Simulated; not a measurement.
From log10 p(O2) of oxide 1 back to dS of oxide 1: Ellingham lines: oxide stability, oxygen pressures, gas ratios and reactions at interfaces. Computed by a small Python program. Command: `OMP_NUM_THREADS=1 python calculate.py 3024057 3024058 out.jsonl elling inv`. One thread of a shared host (Intel(R) Xeon(R) Processor @ 2.30GHz), about 0.01 s of CPU time with the checks.

dG = dH - T dS with constant dH and dS, pure solids at unit activity unless said otherwise, pressures in bar. The gas reaction is 2 CO + O2 -> 2 CO2. Melting, changes of phase, lower oxides and carbides, which would bend or add lines, are left out.

Inputs (values chosen for the exercise, modelled on Al2O3 (oxide 1) and SiO2 (oxide 2)): dH of oxide 1 = -1121 kJ/mol O2; dH of oxide 2 = -899.6 kJ/mol O2; dS of oxide 2 = -174 J/(mol K); temperature T = 1050 K.

Reactions per mole of O2: 4/3 Al + O2 -> oxide 1; Si + O2 -> oxide 2.

Constants: R = 8.314462618 J/(mol K).

Method. dG = dH - T dS; metal and oxide coexist at log10 p(O2) = dG/(R T ln 10).

Question. A run gave the result below. Find the dS of oxide 1, known to lie between -330 and -170 J/(mol K).

log10 p(O2) of oxide 1 = -44.67119

Answer.

Each step takes the trial c = (a f_b - b f_a)/(f_b - f_a), f being the result less the target; c replaces end b, the old b replaces a if the sign of f changed, and otherwise f_a is halved.

Scan of the range:
```
dS of oxide 1 (J/(mol K))  log10 p(O2) of oxide 1
-330                                     -38.5285
-303                                     -39.9388
-277                                     -41.2969
-250                                     -42.7072
-223                                     -44.1175
-197                                     -45.4756
-170                                     -46.8859
```

False position (Illinois rule) inside the bracket:
```
step  end a  end b     trial  log10 p(O2) of oxide 1
1      -223   -197  -212.400               -44.67119
```

log10 p(O2) of oxide 1 falls at every point of a 13-point scan of the range (every second point is shown), so one value fits; it is bracketed by -223 and -197. The scan shows a straight line, so linear interpolation between any two rows gives the answer at once. Answer: dS of oxide 1 = -212.4 J/(mol K).
